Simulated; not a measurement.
# From ionised-impurity rate back to carrier energy E

Model: scattering rates of a carrier in a spherical band by Fermi's golden rule. Computed by a small Python program. Command: `OMP_NUM_THREADS=1 python calculate.py 3008199 3008200 out.jsonl scatter inv`. One thread of a shared host (Intel(R) Xeon(R) Processor @ 2.30GHz), about 0.01 s of CPU time with the checks.

For isotropic or elastic processes the rate listed is the momentum relaxation rate; for polar optical scattering the out-scattering rate W and the momentum rate W (1 - (k'/k) <cos>) differ. Transfer to upper valleys is left out, so total rates above their minima (about 0.3 eV in GaAs) are too low.

Inputs (values chosen for the exercise, for a model polar semiconductor):
```
quantity                        value    unit
effective mass m                0.082     m_0
non-parabolicity alpha           0.57    1/eV
static permittivity eps_s        17.5       -
ionised impurity density N_I  1.8e+18  1/cm^3
```

Crystal: polar. Band: Kane. Impurity formula: Conwell-Weisskopf. Further scattering: neutral impurities.

Constants: eps_0 = 8.8541878128e-12 F/m; e = 1.602176634e-19 C; m_0 = 9.1093837015e-31 kg; hbar = 1.054571817e-34 J s.

Method:
- Kane band: hbar^2 k^2/(2 m) = E (1 + alpha E), speed v = hbar k/(m (1 + 2 alpha E)), states per spin, volume and energy g(E) = m k (1 + 2 alpha E)/(2 pi^2 hbar^2); overlap factors are set to 1. Masses are multiplied by m_0 and all formulas are in SI units.
- Singly charged impurities, momentum relaxation: 1/tau = N_I e^4 m (1 + 2 alpha E) Phi/(8 pi (eps_s eps_0)^2 hbar^3 k^3), with alpha = 0 for a parabolic band.
- Conwell-Weisskopf: Phi = ln(1 + y^2), y = 4 pi eps_s eps_0 E N_I^(-1/3)/e^2 (largest impact parameter N_I^(-1/3)/2).

Question. A run gave the result below. Find the carrier energy E, known to lie between 11 and 39 meV.

ionised-impurity rate = 2.169639e+13 1/s

Answer.

Each step takes the trial c = (a f_b - b f_a)/(f_b - f_a), f being the result less the target and a, b, c the logarithms of the listed values; c replaces end b, the old b replaces a if the sign of f changed, and otherwise f_a is halved.

Scan of the range:
```
carrier energy E (meV)  ionised-impurity rate (1/s)
11.0                                    2.73024e+13
13.6                                    2.62483e+13
16.8                                    2.45047e+13
20.7                                    2.22717e+13
25.6                                    1.96958e+13
31.6                                    1.70504e+13
39.0                                    1.44831e+13
```

False position (Illinois rule, in the logarithm of the input) inside the bracket:
```
step    end a    end b    trial  ionised-impurity rate (1/s)
1     20.7000  25.6000  21.7059                  2.17150e+13
2     25.6000  21.7059  21.7390                  2.16969e+13
3     25.6000  21.7390  21.7409                  2.16959e+13
4     21.7390  21.7409  21.7400                  2.16964e+13
```

Ionised-impurity rate falls at every point of a 13-point scan of the range (every second point is shown), so one value fits; it is bracketed by 20.7 and 25.6. Answer: carrier energy E = 21.74 meV.
